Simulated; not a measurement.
Silicon, its oxide and volatile SiO: active and passive oxidation, oxide removal in vacuum and hydrogen: one step, computed by a small program.

Ideal gases, pure solids, standard pressure 1e5 Pa; N_Si = 49.9 atoms/nm^3, N_ox = 22.1 SiO2/nm^3, masses SiO 44.085 u and O2 31.998 u.

Problem. SiO pressure over Si and SiO2. At the Si/SiO2 contact p_eq(SiO) = 1e5 Pa x exp[-(dH - T dS)/(2 R T)]. Free evaporation: flux = alpha p_eq/sqrt(2 pi M k_B T); two SiO remove one SiO2, so the oxide thins at flux/(2 N_ox).

Inputs (values chosen for the exercise, modelled on the Si-O-H system):
```
quantity                              value       unit
dH of Si + SiO2 -> 2 SiO(g)           683.5     kJ/mol
dS of Si + SiO2 -> 2 SiO(g)             331  J/(mol K)
temperature T                          1180          K
oxide thickness d                       2.5         nm
evaporation coefficient alpha of SiO  0.093          -
```

Constants: R = 8.314462618 J/(mol K); u = 1.6605390666e-27 kg; k_B = 1.380649e-23 J/K.

Give: p_eq(SiO); evaporation flux; thinning rate; time to remove the oxide in vacuum.

Solution.

p_eq(SiO) = 0.032873 Pa

evaporation flux = 35.316 1/(nm^2 s)

thinning rate = 0.79901 nm/s

time to remove the oxide in vacuum = 3.1289 s

p_eq rises a decade for each 78 K. Caution: real oxides go by voids that nucleate and spread, which takes longer than uniform thinning.

Cost: the run behind this took 0.01 s of wall time on one thread of Intel Xeon at 2.3 GHz. The host was shared with other jobs, which can slow a run.
